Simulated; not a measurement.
Changing the iron density [Fe]: photoconductance decay in a wafer: bulk and surface recombination modes, and iron detection by pair splitting. Computed by a small Python program. Command: `OMP_NUM_THREADS=1 python calculate.py 3110204 3110205 out.jsonl pcd sweep`. One thread of a shared host (Intel(R) Xeon(R) Processor @ 2.30GHz), about 0.04 s of CPU time with the checks.

Both faces of the wafer have the same S; injection is low and all coefficients are constant. x runs from -W/2 to W/2.

Inputs (values chosen for the exercise, modelled on p-type silicon):
```
quantity                                   value         unit
thickness W                                  150   micrometre
diffusivity D                               29.3       cm^2/s
bulk lifetime tau_b without iron             350  microsecond
surface recombination velocity S              52         cm/s
electron cross section of Fe_i           7.5e-15         cm^2
effective electron cross section of FeB  5.6e-16         cm^2
thermal velocity v_th                    1.1e+07         cm/s
```

Method:
- Even modes cos(a x) obey b tan b = S W/(2 D) with b = a W/2, odd modes sin(a x) obey -b cot b = S W/(2 D); each decays at the rate 1/tau_b + D a^2.
- tau_eff is the decay time of the first mode. The surface time is 1/(D a^2) of that mode; shortcuts for it are W/(2 S), W^2/(pi^2 D) and their sum, whose error is sum/surface time - 1.
- Low-injection rates add: 1/tau = 1/tau_eff + v_th sigma [Fe], with sigma of FeB before and of Fe_i after the pairs are split; [Fe] = C (1/tau_after - 1/tau_before), C = 1/(v_th (sigma_i - sigma_FeB)); a 1 % change needs about [Fe] = 0.01 C/tau_eff. The value for FeB is an effective one that includes re-emission from its level.

One run for each value; columns: (1) iron density [Fe] (1/cm^3); (2) lifetime after splitting (microsecond); (3) lifetime with pairs (microsecond); (4) drop of the lifetime (%):
```
(1)          (2)     (3)     (4)
1.00e+09  101.60  102.40   0.776
3.20e+09   99.76  102.25   2.437
1.00e+10   94.47  101.82   7.212
3.20e+10   80.65  100.43  19.701
1.00e+11   55.53   96.38  42.388
3.20e+11   27.66   85.24  67.558
1.00e+12   10.84   62.81  82.745
3.20e+12    3.65   33.93  89.234
1.00e+13    1.20   14.01  91.451
```

Describe the trends.

Over the rows, lifetime after splitting (microsecond) falls from 102 to 1.20 (exponent d ln y / d ln x -0.016 between the first rows and -0.98 between the last); lifetime with pairs (microsecond) falls from 102 to 14.0 (exponent d ln y / d ln x -0.0012 between the first rows and -0.78 between the last); drop of the lifetime (%) rises from 0.776 to 91.5 (exponent d ln y / d ln x 0.98 between the first rows and 0.022 between the last).

Extremes, crossings and ranges named in words are read from the listed rows.
